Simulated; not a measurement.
Liquidus of a compound AB in a simple-solution melt, liquid-phase epitaxy and vapour pressures: one step, computed by a small program.

x is the atom fraction of B in the melt. The melt is a simple solution: R T ln gamma_B = W (1 - x)^2, R T ln gamma_A = W x^2, W = a + b T. The solid AB is stoichiometric.

Question. Layer thickness. Semi-infinite melt (Hsieh): step d = 2 dT sqrt(D t/pi)/(C_S m); ramp d = (4/3) c sqrt(D/pi) t^(3/2)/(C_S m); supercooling is their sum. A melt of depth w can give at most w (undercooling)/(C_S m).

Inputs (values chosen for the exercise, modelled on GaP for the melt):
```
quantity                     value    unit
saturation temperature T      1219       K
step dT                        4.9       K
cooling rate c                 1.4   K/min
growth time t                  3.9     min
diffusivity in the melt D  8.8e-05  cm^2/s
melt depth w                   3.7      mm
```

Growth programme: ramp cooling.

C_S = 2.469627e+22 1/cm^3

slope m = 1.608584e-19 K cm^3

Give: thickness d; largest thickness from this melt; sqrt(D t)/w.

Answer.

thickness d = 1.4836 micrometre

largest thickness from this melt = 5.0853 micrometre

sqrt(D t)/w = 0.38784

The layer uses 29 % of what the melt could give.

Time and hardware: the run behind this took 0.03 s on one thread of Intel Xeon at 2.3 GHz. The host was shared with other jobs, which can slow a run.
